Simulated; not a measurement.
# Inputs raised by 5 %, one at a time

Model: transient enhanced diffusion after implantation: plus-n interstitials, dissolving clusters and loss to the surface. Computed by a small Python program. Command: `OMP_NUM_THREADS=1 python calculate.py 3026272 3026273 out.jsonl ted sens`. One thread of a shared host (Intel(R) Xeon(R) Processor @ 2.30GHz), about 0.01 s of CPU time with the checks.

The implant leaves n Q interstitials in clusters at depth R_p. While clusters last they hold the free interstitials at a supersaturation S = C_I/C_I*; interstitials drain to the surface, and the part f_I of the dopant diffusion that uses interstitials speeds up in proportion to S.

Inputs (values chosen for the exercise, modelled on boron in silicon):
```
quantity                                        value      unit
dopant prefactor D0                             0.977    cm^2/s
dopant activation energy E                       3.52        eV
interstitial share f_I of the diffusion             1         -
prefactor of D_I C_I*                         1.1e+26  1/(cm s)
activation energy of D_I C_I*                    4.99        eV
prefactor S0 of the supersaturation           5.3e-05         -
energy E_S of the supersaturation                1.57        eV
implant dose Q                                3.9e+14    1/cm^2
interstitials kept per ion n                      1.5         -
depth of the damage R_p                           9.4        nm
surface recombination length L_s                  3.6        nm
starting width of the dopant profile sigma_0      4.1        nm
anneal (peak) temperature T                       700         C
hold time t                                        72         s
```

Anneal: isothermal.

Constants: k_B = 8.617333262e-05 eV/K.

Method:
- D* = D0 exp(-E/(k_B T)); D_I C_I* = P0 exp(-E_I/(k_B T)); S = 1 + S0 exp(E_S/(k_B T)); flux to the surface J = D_I C_I* (S - 1)/(R_p + L_s); D/D* = f_I S + (1 - f_I)/S, taking vacancies as depleted to 1/S. 1 nm = 1e-7 cm.
- Temperatures in kelvin are T(C) + 273.15.
- The clusters last tau = n Q/J. If they dissolve fully at this T, the extra budget is (D/D* - 1) D* tau.
- Isothermal: T is constant for the time t. Integrate dN/dt = -J while N > 0 from N = n Q, and d(Dt)/dt = D* (D/D*) while N > 0, D* afterwards; sigma^2 = sigma_0^2 + 2 (Dt).

Runs; columns: (1) input moved; (2) from; (3) to; (4) budget (Dt) with the transient (cm^2); (5) duration tau (s); (6) extra budget if complete (cm^2); (7) enhancement D/D*:
```
(1)                                        (2)        (3)         (4)    (5)         (6)     (7)
base run                                     -          -  2.9706e-13  67147  2.7700e-10  7163.1
dopant prefactor D0 (cm^2/s)             0.977    1.02585  3.1191e-13  67147  2.9085e-10  7163.1
prefactor of D_I C_I* (1/(cm s))       1.1e+26  1.155e+26  2.9706e-13  63950  2.6381e-10  7163.1
prefactor S0 of the supersaturation    5.3e-05  5.565e-05  3.1191e-13  63950  2.7700e-10  7521.2
implant dose Q (1/cm^2)                3.9e+14  4.095e+14  2.9706e-13  70505  2.9085e-10  7163.1
depth of the damage R_p (nm)               9.4       9.87  2.9706e-13  69575  2.8702e-10  7163.1
surface recombination length L_s (nm)      3.6       3.78  2.9706e-13  68077  2.8084e-10  7163.1
hold time t (s)                             72       75.6  3.1191e-13  67147  2.7700e-10  7163.1
```

Exponents ln(y'/y) / ln(x'/x):
```
input                                budget (Dt) with the transient  duration tau  extra budget if complete  enhancement D/D*
dopant prefactor D0                                               1         0.000                     1.000                 0
prefactor of D_I C_I*                                             0        -1.000                    -1.000                 0
prefactor S0 of the supersaturation                               1        -1.000                     0.000                 1
implant dose Q                                                    0         1.000                     1.000                 0
depth of the damage R_p                                           0         0.728                     0.728                 0
surface recombination length L_s                                  0         0.282                     0.282                 0
hold time t                                                       1         0.000                     0.000                 0
```

Among the inputs moved here: budget (Dt) with the transient answers most in size to dopant prefactor D0 (exponent +1.000), and about equally to prefactor S0 of the supersaturation (+1.000), hold time t (+1.000); its exponent is below 0.0005 for prefactor of D_I C_I*, implant dose Q, depth of the damage R_p, surface recombination length L_s. Its exponent 0.000 in implant dose Q: the clusters outlast the anneal. Its exponent +1.000 in hold time t: the rate is constant over this span. Duration tau answers most in size to prefactor of D_I C_I* (exponent -1.000), and about equally to prefactor S0 of the supersaturation (-1.000), implant dose Q (+1.000); its exponent is below 0.0005 for dopant prefactor D0, hold time t. Its exponent -1.000 in prefactor S0 of the supersaturation: the flux follows S. Its exponent +1.000 in implant dose Q: the clusters drain at a fixed flux. Extra budget if complete answers most in size to dopant prefactor D0 (exponent +1.000), and about equally to prefactor of D_I C_I* (-1.000), implant dose Q (+1.000); its exponent is below 0.0005 for prefactor S0 of the supersaturation, hold time t. Its exponent -1.000 in prefactor of D_I C_I*: faster interstitial transport shortens the transient. Its exponent 0.000 in prefactor S0 of the supersaturation: a higher S acts more strongly but for a shorter time. Enhancement D/D* answers most in size to prefactor S0 of the supersaturation (exponent +1.000); its exponent is below 0.0005 for dopant prefactor D0, prefactor of D_I C_I*, implant dose Q, depth of the damage R_p, surface recombination length L_s, hold time t.

Caution (all rows): at doses this high heavy ions amorphise the silicon, boron forms immobile clusters with interstitials, and loops may form; each changes the number of interstitials released. Caution (all rows): a constant S is a simplification: real clusters ripen, so S falls during the anneal; extrinsic diffusion, dopant clustering and the effect of the surface on the dopant profile are ignored.
